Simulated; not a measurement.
MOS capacitor with interface traps: C-V stretch-out, conductance peak and subthreshold swing. From one set of inputs to another, one input at a time. Computed by a small Python program. Command: `OMP_NUM_THREADS=1 python calculate.py 3007002 3007003 out.jsonl mostraps ladder`. One thread of a shared host (Intel(R) Xeon(R) Processor @ 2.30GHz), about 0.02 s of CPU time with the checks.

Energies at the interface are counted from the valence band. psi > 0 means bending towards depletion, so the surface potential is -psi. Boltzmann statistics, full ionisation, no quantum confinement. Traps are neutral when filled up to E_n, with a sharp (zero-temperature) occupation.

The inputs printed are set A. Set A is modelled on 4H-SiC, with an insulator like HfO2; the values taken over come from a set modelled on GaN, with an insulator like HfO2. Inputs not listed in the table keep their values of set A, so the rows need not describe a real material.

Inputs (values chosen for the exercise, modelled on 4H-SiC, with an insulator like HfO2): gap E_g = 3.28 eV; electron mass m_e = 0.395 m_0; valleys M_c = 3; hole mass m_h = 2.01 m_0; dielectric constant eps_s = 9.62; doping N = 1.4e+15 cm^-3; insulator constant eps_ox = 21.3; insulator thickness t_ox = 56 nm; work-function difference phi_ms = -0.28 V; fixed charge N_f = -2.6e+10 cm^-2; trap density D_0 = 1.2e+11 cm^-2 eV^-1; neutrality level E_n = 1.81 eV; capture cross-section sigma = 6e-15 cm^2; band bending towards depletion psi = 0.31 V; temperature T = 300 K; edge density D_1 = 1.4e+12 cm^-2 eV^-1; tail width w = 0.11 eV.

Substrate: n-type. Trap spectrum: U-shaped.

Constants: m_0 = 9.1093837015e-31 kg; k_B = 1.380649e-23 J/K; h = 6.62607015e-34 J s; k_B = 8.617333262e-05 eV/K; eps_0 = 8.8541878128e-12 F/m; e = 1.602176634e-19 C.

Method:
- N_c = 2 M_c (2 pi m_e k_B T/h^2)^(3/2) and N_v = 2 (2 pi m_h k_B T/h^2)^(3/2), masses in units of m_0.
- n_i = sqrt(N_c N_v) exp(-E_g/2 k_B T); E_F = E_g - k_B T ln(N_c/N); phi_B = (k_B T/e) ln(N/n_i); L_D = sqrt(eps_s eps_0 k_B T/(e^2 N)); C_ox = eps_ox eps_0/t_ox.
- With u = psi/k_B T and r = (n_i/N)^2: F = sqrt(exp(-u) + u - 1 + r (exp(u) - u - 1)); Q_s = +sign(u) sqrt(2) eps_s eps_0 (k_B T/e) F/L_D; C_s = (eps_s eps_0/(sqrt(2) L_D)) |1 - exp(-u) + r (exp(u) - 1)|/F; at high frequency, below strong inversion, the terms in r are dropped.
- D(E) = D_0 + D_1 [exp(-E/w) + exp(-(E_g - E)/w)].
- E_F at the interface is E_s = E_F - psi; Q_it = -e int from E_n to E_s of D(E) dE; C_it = e D(E_s) (per volt); V_G = phi_ms - psi - (Q_s + Q_it + e N_f)/C_ox.
- C_LF = [1/C_ox + 1/(C_s + C_it)]^-1; C_HF = [1/C_ox + 1/C_s(HF)]^-1; high-low estimate D = [(1/C_LF - 1/C_ox)^-1 - (1/C_HF - 1/C_ox)^-1]/e; stretch-out |dV_G/d psi| = 1 + (C_s + C_it)/C_ox; swing factor at this bending (the subthreshold swing when psi lies between phi_B and 2 phi_B) S = ln(10) (k_B T/e)(1 + (C_s(HF) + C_it)/C_ox).
- v = sqrt(3 k_B T/m) with the majority mass; surface density n_s = N exp(-psi/k_B T); tau = 1/(sigma v n_s); for a continuum of levels G_p/omega = C_it ln(1 + omega^2 tau^2)/(2 omega tau), which peaks at omega tau = 1.98, the frequency 1.98/(2 pi tau); potential fluctuations are left out.

Each row keeps all changes above it:
```
input moved                                 from       to  swing factor S (mV/decade)  stretch-out  peak frequency (Hz)
set A                                          -        -                      66.420       1.1158           3.0487e+02
edge density D_1 (cm^-2 eV^-1)           1.4e+12  2.7e+12                      66.655       1.1198           3.0487e+02
temperature T (K)                            300      400                      88.558       1.1158           7.0555e+03
trap density D_0 (cm^-2 eV^-1)           1.2e+11  6.1e+10                      86.331       1.0877           7.0555e+03
insulator thickness t_ox (nm)                 56       20                      81.855       1.0313           7.0555e+03
fixed charge N_f (cm^-2)                -2.6e+10  4.5e+10                      81.855       1.0313           7.0555e+03
dielectric constant eps_s                   9.62     9.84                      81.873       1.0316           7.0555e+03
band bending towards depletion psi (V)      0.31     0.85                      81.113       1.0220           1.1087e-03
```

Where does the difference come from?

Swing factor S goes from 66.4 to 81.1, a factor 1.22 in all. The largest single move comes from temperature T (a factor 1.33), and insulator thickness t_ox works against it (a factor 0.948). Stretch-out goes from 1.12 to 1.02, a factor 0.916 in all. The largest single move comes from insulator thickness t_ox (a factor 0.948). Peak frequency goes from 305 to 0.00111, a factor 3.64e-6 in all. The largest single move comes from band bending towards depletion psi (a factor 1.57e-7), and temperature T works against it (a factor 23.1). The single moves hold for this order of the switches; the total does not depend on the order.

Caution (all rows): traps deeper than about 24 k_B T and minority carriers reach equilibrium slowly or not at all, so the charges here are limits for very slow sweeps.

Extremes, crossings and ranges named in words are read from the listed rows.
